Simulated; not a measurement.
# Worked calculation: interface traps by the conductance method, one level

Computed by a small program: `OMP_NUM_THREADS=1 python calculate.py 2030166 2030167 out.jsonl`, one thread of a shared Intel Xeon 2.30GHz, about 0.01 s for the whole run. Printed values are rounded.

MOS capacitor on an n-type substrate; psi is the band bending, negative in depletion; only majority carriers are counted. The traps exchange electrons with the conduction band; their admittance lies in parallel with Cd, and that pair in series with Cox and Rs. w = 2 pi f.

Parameters, values chosen for the exercise; band and dielectric values close to those of germanium: temperature T = 250 K; relative permittivity eps_r = 16.2; donor density Nd = 2.2e15 cm^-3; equivalent oxide thickness EOT = 9.4 nm; band bending psi ps = -0.194 V; capture cross-section for electrons sn = 1.3e-17 cm^2; thermal velocity vth = 3.2e7 cm/s; density of the level Nt = 9.6e10 cm^-2; series resistance times area Rs = 0.066 ohm cm^2; occupation of the level at this bias ft = 0.58; signal frequency f = 17 Hz.

Constants: q = 1.602176634e-19 C, kB = 1.380649e-23 J/K, Vt = kB T/q, eps0 = 8.8541878128e-14 F/cm where lengths are in cm. Results are converted to the units shown.

Range of the model: In a narrow-gap semiconductor minority carriers respond as well once the bending nears the inversion point; they are left out.

## Capacitances and time constant

Cox = 3.9 eps0/EOT, LD = sqrt(eps0 eps_r Vt/(q Nd)), u = psi/Vt, Cd = (eps0 eps_r/(sqrt(2) LD)) |exp(u) - 1|/sqrt(exp(u) - u - 1); ns = Nd exp(u); tau = ft/(sn vth ns), Cit = q Nt ft (1 - ft)/Vt.

Cox = 367.355 nF/cm^2
Cd = 38.2813 nF/cm^2
ns = 2.70119e11 cm^-3
tau = 0.00516155 s
Cit = 173.919 nF/cm^2

## Parallel conductance and capacitance

With x = w tau: Gp/w = Cit x/(1 + x^2), Cp = Cd + Cit/(1 + x^2).

x = 0.551326
Gp/w = 73.5343 nF/cm^2
Cp = 171.658 nF/cm^2

The peak of Gp/w lies at x = 1 with the height 0.5 Cit; this frequency gives 0.423 Cit.

## What the bridge reads

Z = Rs + 1/(i w Cox) + 1/(Gp + i w Cp); the bridge reads 1/Z = Gm + i w Cm.

Cm = 121.565 nF/cm^2
Gm/w = 33.5317 nF/cm^2

## Extraction from the readings

Ignoring Rs: Gp/w = w Cox^2 Gm/[Gm^2 + w^2 (Cox - Cm)^2].

extracted Gp/w = 73.5345 nF/cm^2

The uncorrected series resistance makes this within 0.01 % of the true Gp/w.
